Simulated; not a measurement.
Self-consistent Fermi level with native defects, at growth and after a quench: one step, computed by a small program. Command: `OMP_NUM_THREADS=1 python calculate.py 3019561 3019562 out.jsonl scfermi walk`. One thread of a shared host (Intel(R) Xeon(R) Processor @ 2.30GHz), about 0.07 s of CPU time with the checks.

Energies are counted from the top of the valence band (VBM); when the gap shrinks with temperature the conduction band moves and the levels stay. The added dopant is taken as fully ionised. D and A draw on one reservoir with opposite signs, as the two vacancies of a compound do.

Task: Equilibrium at growth. n = N_c F_1/2((E_F - E_g)/k_B T), p = N_v F_1/2(-E_F/k_B T). F_1/2(eta) = (2/sqrt(pi)) int_0^infinity sqrt(x)/(1 + exp(x - eta)) dx, by the trapezoid rule in t = sqrt(x) with step 0.02 up to t = 12 (for eta < -12 by exp(eta) - exp(2 eta)/2^(3/2)). In equilibrium c_q = N_s exp(-(E_f(q, 0) + q E_F)/k_B T). Net charge = p - n + sum q c_q + N_X; the log ratio is ln(positive charge/negative charge). E_F is the root of the log ratio, by 50 bisections between -0.5 eV and E_g + 0.5 eV.

Inputs (values chosen for the exercise, with bands modelled on GaP): site density N_s = 3.9e+22 cm^-3; dopant density N_X = 5e+17 cm^-3; growth temperature T_g = 1310 K.

Added shallow dopant: donor.

E_g(T_g) = 1.8158 eV

N_c(T_g) = 2.284442e+20 cm^-3

N_v(T_g) = 1.731467e+20 cm^-3

k_B T_g = 0.1128871 eV

E_f(q, E_F = 0) (eV): D(+2) -0.631, D(+1) 0.409, D(0) 2.109, A(0) 4.183, A(-1) 4.288, A(-2) 4.496

Give: E_F at growth; n at growth; p at growth; Defects at growth; total D; total A.

Result:

E_F at growth = 1.142 eV

n at growth = 5.831e+17 cm^-3

p at growth = 7.005e+15 cm^-3

Defects at growth:
```
state  E_f (eV)  c (cm^-3)
D(+2)     1.653  1.709e+16
D(+1)     1.551  4.213e+16
D(0)      2.109  3.002e+14
A(0)      4.183  3.151e+06
A(-1)     3.146  3.072e+10
A(-2)     2.212  1.203e+14
```

total D = 5.951e+16 cm^-3

total A = 1.203e+14 cm^-3

The largest part of the positive charge comes from the dopant (86 %) and that of the negative charge from electrons (100 %).
